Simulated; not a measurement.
Comparisons within one model: virtual-crystal alloy A(1-x)B(x) in sp3s* tight binding. A value that a table varies takes the place of the one given here.

sp3s* tight binding, nearest neighbours only: anion (a) at 0, cation (c) at a/4 (1,1,1), orbitals s, px, py, pz, s* on each; k in units of 2 pi/a. With phases e_j = exp(i (pi/2) k.n_j) for n = (1,1,1), (1,-1,-1), (-1,1,-1), (-1,-1,1): g0 = (e1+e2+e3+e4)/4, g1 = (e1+e2-e3-e4)/4, g2 = (e1-e2+e3-e4)/4, g3 = (e1-e2-e3+e4)/4. The diagonal holds the levels Esa, Epa, Exa (s*) and Esc, Epc, Exc. Anion-cation block: <sa|sc> = Vss g0; <sa|xc> = Vsapc g1; <xa|sc> = -Vscpa g1; <xa|xc> = Vxx g0; <xa|yc> = <ya|xc> = Vxy g3, <xa|zc> = <za|xc> = Vxy g2, <ya|zc> = <za|yc> = Vxy g1; <s*a|xc> = Vxapc g1; <xa|s*c> = -Vpaxc g1; y and z take g2 and g3 in place of g1; s-s* and s*-s* vanish.

Virtual crystal: a(x) = (1 - x) aA + x aB (Vegard); the six levels are averaged linearly; the seven couplings follow Harrison's rule, V(x) a(x)^2 = (1 - x) V_A aA^2 + x V_B aB^2. No spin-orbit coupling and no disorder. Gaps are measured from the top of the valence band at Gamma; the Delta value is the minimum on (kx,0,0) for kx from 0.5 to 1.

Inputs chosen for the exercise (A near a published set for AlAs, B for GaAs; such sets place X and L only to about 0.5 eV; shifted at random, so the results belong to these values and not to a real crystal): aA = 5.658 angstrom (lattice constant of A); aB = 5.65 angstrom (of B); pA = (-7.504, 0.981, -1.162, 3.6, 7.456, 6.732, -6.674, 1.884, 4.296, 5.115, 5.499, 4.528, 5) eV (order Esa, Epa, Esc, Epc, Exa, Exc, Vss, Vxx, Vxy, Vsapc, Vscpa, Vxapc, Vpaxc); pB = (-8.35, 1.044, -2.659, 3.681, 8.605, 6.727, -6.427, 1.951, 5.091, 4.489, 5.796, 4.856, 4.822) eV (the same for B); x = 0.25 (fraction of B).

## Gaps across the alloy

Bowing b from E(x) = (1 - x) E(0) + x E(1) - b x (1 - x), taken at x = 0.5.

Gaps (eV):
```
x      a (angstrom)   Gamma   Delta       L
0.000        5.6580  3.0599  2.2685  2.6901
0.125        5.6570  2.8667  2.2466  2.5690
0.250        5.6560  2.6736  2.2227  2.4452
0.375        5.6550  2.4806  2.1961  2.3195
0.500        5.6540  2.2876  2.1663  2.1924
0.625        5.6530  2.0947  2.1324  2.0643
0.750        5.6520  1.9019  2.0971  1.9353
0.875        5.6510  1.7092  2.0615  1.8058
1.000        5.6500  1.5165  2.0257  1.6757
```

bowing (eV): Gamma 0.002, Delta -0.077, L -0.038

The lowest valley changes from the Delta line to L near x = 0.53 and from L to Gamma near x = 0.68 (linear estimate between rows). The bowing is +0.002 (Gamma), -0.077 (Delta) and -0.038 eV (L); a positive value means that the gap sags below the straight line. The virtual crystal leaves out the part of the bowing that comes from disorder and bond relaxation, and this model places the Delta and L valleys only roughly, so crossings, or their absence, can differ from those of the real alloy.

## Two ways to average the couplings

The gaps with the 1/a^2 rule and with a plain linear average of all thirteen parameters.

Gaps (eV):
```
x      Gamma   Delta       L  Gamma, linear  Delta, linear  L, linear
0.10  2.9054  2.2511  2.5935         2.9053         2.2511     2.5934
0.25  2.6736  2.2227  2.4452         2.6735         2.2225     2.4450
0.50  2.2876  2.1663  2.1924         2.2875         2.1660     2.1921
0.75  1.9019  2.0971  1.9353         1.9018         2.0968     1.9352
0.90  1.6706  2.0544  1.7798         1.6706         2.0542     1.7797
```

At x = 0.5 the two rules differ by +0.1 (Gamma), +0.3 (Delta) and +0.3 meV (L), with lattice constants 0.14 % apart: the rule hardly matters for a nearly matched pair.

## Composition and lattice constants

Gaps of the alloy. Each row changes one parameter from the base and keeps the others.

Results:
```
case                 gap Gamma (eV)  gap Delta (eV)  gap L (eV)  kx of the Delta minimum
base                         2.6736          2.2227      2.4452                    0.873
x = 0.2                      2.7509          2.2325      2.4949                    0.865
aA = 5.771 angstrom          2.6755          2.2254      2.4481                    0.871
aB = 5.763 angstrom          2.6728          2.2198      2.4426                    0.876
```

The largest shifts from the base row, up to three for each result and ties (the steps differ in size, so this ranks the rows, not the parameters). gap Gamma (eV): x +0.0772, aA +0.0019, aB -0.0008. gap Delta (eV): x +0.0099, aB -0.0029, aA +0.0028. gap L (eV): x +0.0498, aA +0.0030, aB -0.0025. kx of the Delta minimum: x -0.008, aB +0.003, aA -0.003. The lattice constants enter only through the weights of the couplings.

A small program: `OMP_NUM_THREADS=1 python calculate.py 1480728 1480729 out.jsonl`; about 0.05 s, one thread, shared Intel(R) Xeon(R) Processor @ 2.30GHz.
